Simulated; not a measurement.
Monte Carlo simulation of one carrier in a uniform electric field: one step, computed by a small program.

The force e F acts along +z. Flights end at the constant total rate Gamma; the part of Gamma that the real rates do not fill is self-scattering, which leaves k unchanged. One valley, no impurities and no intervalley scattering.

Question. Flight 2. Parabolic band: E = hbar^2 k^2/(2 m), speed v = hbar k/m, states per spin, volume and energy g(E) = m k/(2 pi^2 hbar^2). Masses are multiplied by m_0 and all formulas are in SI units. Flight: t = -ln(r1)/Gamma; k_z grows by e F t/hbar; E follows from the band; dz = (E_end - E_start)/(e F). Use row 2 of the random numbers.

Inputs (values chosen for the exercise, modelled on GaAs): effective mass m = 0.0657 m_0; lattice temperature T = 250 K; electric field F = 0.17 kV/cm.

Crystal: polar. Band: parabolic.

k after event 1, the start of the next flight (1/nm): 0.1600000  -0.1700000  -0.0747631

Random numbers (0.02 to 0.98, from up to 60 sets tried for early real events), one row a flight:
```
       r1      r2      r3      r4
1  0.9262  0.6061  0.5657  0.7270
2  0.2934  0.0392  0.6207  0.2253
3  0.7006  0.6138  0.8493  0.3223
4  0.8582  0.4442  0.3130  0.8999
5  0.9161  0.9253  0.7660  0.1098
6  0.7495  0.1972  0.2823  0.2208
7  0.5989  0.3532  0.5433  0.3415
```

Gamma = 8.358745 1e12/s

Constants: e = 1.602176634e-19 C; hbar = 1.054571817e-34 J s; m_0 = 9.1093837015e-31 kg.

Give: flight time t; k at the end of the flight; energy at the end; displacement dz.

Answer.

flight time t = 146.7 fs

k at the end of the flight (1/nm): 0.1600  -0.1700  -0.0710

energy at the end = 34.53 meV

displacement dz = -18.84 nm

Time and hardware: the run behind this needed 2.5 s of wall time on one thread of Intel Xeon at 2.3 GHz. The host was shared, so the time is rough.
